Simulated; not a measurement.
What moves the results: six-band k.p model of the valence band of a wurtzite crystal. A value that a table varies takes the place of the one given here.

At k = 0: E1 = D1c + D2c + Te + Le (pure HH); E2, E3 = Le + u +/- sqrt(u^2 + 2 D3c^2), u = (D1c - D2c + Te)/2, D1c = Dcr, D2c = D3c = Dso/3. The weight of LH in state 2 is fL = (E2 - Le)^2/((E2 - Le)^2 + 2 D3c^2). Relative strengths of transitions to the conduction band: for E perpendicular to c (TE) 1/2, fL/2, (1 - fL)/2; for E along c (TM) 0, 1 - fL, fL, with one momentum element for both directions.

Strain of a c-plane layer: exx = eyy = e_par, ezz = -2 (C13/C33) e_par; Le = D1 ezz + D2 (exx + eyy), Te = D3 ezz + D4 (exx + eyy).

Conduction edge: Ec = (top of the unstrained valence band) + Eg + (a1 + D1) ezz + (a2 + D2)(exx + eyy).
Constants: kB = 8.617333262e-05 eV/K.

Inputs chosen for the exercise (near those of AlGaN; shifted at random, so the results belong to these values and not to a real crystal): Dcr = -0.1211 eV (crystal-field splitting); Dso = 0.0178 eV (spin-orbit splitting); Eg = 5.77 eV (direct gap at Gamma from the top of the unstrained valence band); a1 = -3.74 eV (gap potential along c); a2 = -12.29 eV (gap potential in the plane); D1 = -14.27 eV; D2 = 7.56 eV; D3 = 8.73 eV; D4 = -3.83 eV; C13 = 112 GPa; C33 = 390 GPa; T = 300 K (temperature); e_par = 0.0106 (exx = eyy of a c-plane layer).

## Strain and the order of the valence edges

Edges from the unstrained top. Degree of polarisation (TE - TM)/(TE + TM), each state weighted by exp(E/kT) alone (equal densities of states).

Results:
```
e_par (%)  E1 (meV)  E2 (meV)  E3 (meV)     fL  lowest transition (eV)  polarisation
-0.80        -200.9    -184.6    -215.2  0.082                  5.9475        -0.356
-0.60        -179.6    -139.1    -192.8  0.025                  5.9038        -0.692
-0.40        -158.3     -92.9    -171.1  0.012                  5.8594        -0.868
-0.20        -137.0     -46.5    -149.6  0.007                  5.8147        -0.946
0.00         -115.7       0.0    -128.1  0.004                  5.7700        -0.977
0.20          -94.4      46.5    -106.8  0.003                  5.7252        -0.990
0.40          -73.2      93.1     -85.4  0.002                  5.6804        -0.995
0.60          -51.9     139.7     -64.1  0.002                  5.6356        -0.997
0.80          -30.6     186.3     -42.8  0.001                  5.5908        -0.998
```

What can be read from the table?

E1 = E2 requires Dcr + Te = 0, which here falls at e_par = -0.96 %, outside the sweep, so state 2 stays on top. The polarisation goes from -0.36 to -1.00; the lowest transition moves by -223 meV per 1 % on average.

## Crystal field against spin-orbit coupling

No strain; Dcr is varied.

Results:
```
Dcr (meV)  Dcr/Dso  E1 (meV)  E2 (meV)  E3 (meV)  E1 - E2 (meV)  E1 - E3 (meV)     fL
-47.5        -2.67     -41.6       1.3     -54.7          -42.9           13.2  0.023
-23.7        -1.33     -17.8       2.2     -31.8          -20.0           14.1  0.065
-11.9        -0.67      -6.0       3.3     -21.2           -9.3           15.2  0.136
-5.9         -0.33       0.0       4.4     -16.2           -4.3           16.2  0.212
0.0           0.00       5.9       5.9     -11.9            0.0           17.8  0.333
5.9           0.33      11.8       8.4      -8.4            3.5           20.2  0.499
11.9          0.67      17.8      11.9      -5.9            5.9           23.8  0.667
23.7          1.33      29.6      21.1      -3.3            8.5           33.0  0.863
47.5          2.67      53.4      43.2      -1.6           10.2           55.1  0.964
```

What does this show?

At Dcr = 0 the cubic pattern returns: E1 = E2, E3 lies Dso = 17.8 meV lower and fL = 0.333 (1/3). For large positive Dcr, E1 - E2 tends to 2 Dso/3 = 11.9 meV (last row 10.2) and state 2 turns LH-like; for negative Dcr state 2 rises to the top and turns CH-like (98 % in the first row). In every row the two splittings add up to Dcr + Dso and multiply to (2/3) Dcr Dso.

## What each parameter does

Splittings at k = 0 under the strain, fL and the lowest transition. Each row changes one parameter from the base and keeps the others.

Results:
```
case             E1 - E2 (meV)  E1 - E3 (meV)      fL  lowest transition (eV)
base                   -249.78          12.14  0.0010                  5.5325
D1 = -17.124 eV        -249.78          12.14  0.0010                  5.5325
a1 = -4.488 eV         -249.78          12.14  0.0010                  5.5371
D2 = 9.072 eV          -249.78          12.14  0.0010                  5.5325
e_par = 0.00848        -222.94          12.17  0.0013                  5.5800
D4 = -4.596 eV         -266.01          12.12  0.0009                  5.5325
C33 = 468 GPa          -240.93          12.15  0.0011                  5.5287
D3 = 6.984 eV          -239.16          12.15  0.0011                  5.5325
C13 = 89.6 GPa         -239.16          12.15  0.0011                  5.5279
```

What can be read from the table?

The largest shifts from the base row, up to three for each result and ties (the steps differ in size, so this ranks the rows, not the parameters). E1 - E2 (meV): e_par +26.84, D4 -16.22, D3 +10.62, C13 +10.62; unchanged at the printed digits by D1, a1 and D2. E1 - E3 (meV): e_par +0.03, D4 -0.02, D3 +0.01, C13 +0.01, C33 +0.01; unchanged at the printed digits by D1, a1 and D2. fL: e_par +0.0002, D4 -0.0001, D3 +0.0001, C13 +0.0001, C33 +0.0001; unchanged at the printed digits by D1, a1 and D2. lowest transition (eV): e_par +0.0475, C13 -0.0046, a1 +0.0046; unchanged at the printed digits by D1, D2, D4 and D3. D1 and D2 shift all valence edges and the conduction edge alike, so they drop out of splittings and transitions.

A small program: `OMP_NUM_THREADS=1 python calculate.py 1080005 1080006 out.jsonl`; about 0.01 s, one thread, shared Intel(R) Xeon(R) Processor @ 2.30GHz.
